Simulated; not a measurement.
# Sublimation growth of silicon carbide: vapour species, transport through an inert gas, growth rate and heat balance, step by step

A worked calculation. Computed by a small Python program that keeps every step. Command: `OMP_NUM_THREADS=1 python calculate.py 3120776 3120777 out.jsonl pvt walk`. One thread of a shared host (Intel(R) Xeon(R) Processor @ 2.30GHz), about 0.01 s of CPU time with the checks. Intermediate numbers are printed to about 5 digits and carried at full precision; extremes and crossings named in words are read from the listed rows.

One-dimensional transport from source to seed; both surfaces are in equilibrium with SiC and carbon. Silicon is in excess in the vapour, so the carbon flux sets the growth. Molar volume of SiC 12.47 cm^3/mol; masses 28.09, 68.18 and 52.11 g/mol for Si, Si2C and SiC2.

Inputs (values chosen for the exercise, of the order of those over SiC in contact with graphite):
```
quantity                             value      unit
A(Si)                                 12.8         -
B(Si)                                27520         K
A(Si2C)                              14.87         -
B(Si2C)                              34210         K
A(SiC2)                              15.08         -
B(SiC2)                              34050         K
seed temperature T                    2310         K
source less seed temperature            19         K
gap L                                    3        cm
inert gas pressure p                  1100        Pa
diffusivity at 273 K and 1e5 Pa       0.14    cm^2/s
temperature exponent of D             1.66         -
sticking coefficient alpha               1         -
thermal conductivity of the crystal   0.22  W/(cm K)
heat released per mole of SiC          559    kJ/mol
boule length                           2.2        cm
```

Constants: k_B = 1.380649e-23 J/K; u = 1.6605390666e-27 kg; N_A = 6.02214076e+23 1/mol.

## Vapour at seed and source

log10(p_i/Pa) = A_i - B_i/T. Si/C = (p_Si + 2 p_Si2C + p_SiC2)/(p_Si2C + 2 p_SiC2); the carbon carried is p_Si2C + 2 p_SiC2.

pressures at the seed (Pa): Si 7.7016, Si2C 1.1494, SiC2 2.1865

pressures at the source (Pa): Si 9.6332, Si2C 1.5181, SiC2 2.8840

Si/C in the vapour at the seed = 2.2068

total at the source = 14.035 Pa

ratio of carbon carried, source over seed = 1.3194

Si is the main species at the seed.

## Transport and growth rate

D = D0 (T_m/273)^n (1e5/p) at the mean temperature T_m. Flux of species i: J_i = (p_source - p_seed)/(R_d + R_i), R_d = k_B T_m L/D, R_i = 2 sqrt(2 pi m_i k_B T_m)/alpha for the two surfaces. Growth rate = (J_Si2C + 2 J_SiC2) V_m/N_A. Excess silicon = (J_Si + 2 J_Si2C + J_SiC2)/(J_Si2C + 2 J_SiC2) - 1.

D = 443.87 cm^2/s

R_d/R_i for SiC2 = 82.015

fluxes (1/(cm^2 s)): Si 8.8452e+15, Si2C 1.6799e+15, SiC2 3.1839e+15

growth rate = 0.0059991 mm/h

excess silicon per SiC grown = 0.91222

time for the boule at this rate = 3667.2 h

Diffusion through the gas limits the rate. These fluxes carry 0.91 silicon atoms per SiC beyond what growth needs; they must escape or react with the walls, and the source is left rich in carbon.

## Self-heating of the growth face

The heat of growth q = rate x heat/V_m must flow back through the boule and raises its face by q h/k. With the back of the boule held at T, the face sits at T + x where x = q(T + x, dT - x) h/k; other heat flows are left out.

heat of growth at the first rate = 0.0074701 W/cm^2

rise of the face x = 0.074446 K

rate with self-heating = 0.0059786 mm/h

loss of rate = 0.34197 %

## Pressure as the throttle

The formulas are those given above.

Against the inert gas pressure:
```
p (Pa)  D (cm^2/s)  R_d/R_i for SiC2  rate (mm/h)
10      4.8826e+04        7.4559e-01   2.8086e-01
30      1.6275e+04        2.2368e+00   1.5255e-01
100     4.8826e+03        7.4559e+00   5.8711e-02
300     1.6275e+03        2.2368e+01   2.1292e-02
1000    4.8826e+02        7.4559e+01   6.5908e-03
3000    1.6275e+02        2.2368e+02   2.2171e-03
10000   4.8826e+01        7.4559e+02   6.6726e-04
30000   1.6275e+01        2.2368e+03   2.2263e-04
80000   6.1033e+00        5.9648e+03   8.3509e-05
```

The exponent d ln(rate)/d ln p is -0.56 between the first rows and -1.00 between the last; R_d equals R_i at p = 13 Pa. At 8e4 Pa the rate is 0.013 of that at 1000 Pa, which is why a high pressure can hold growth back during heat-up. Rows with p below a few times 14 Pa, the vapour pressure of the source, are outside the dilute model.

Checks made by the program: small-dT limit of the rate against the derivative of the pressures (relative difference 7e-06).
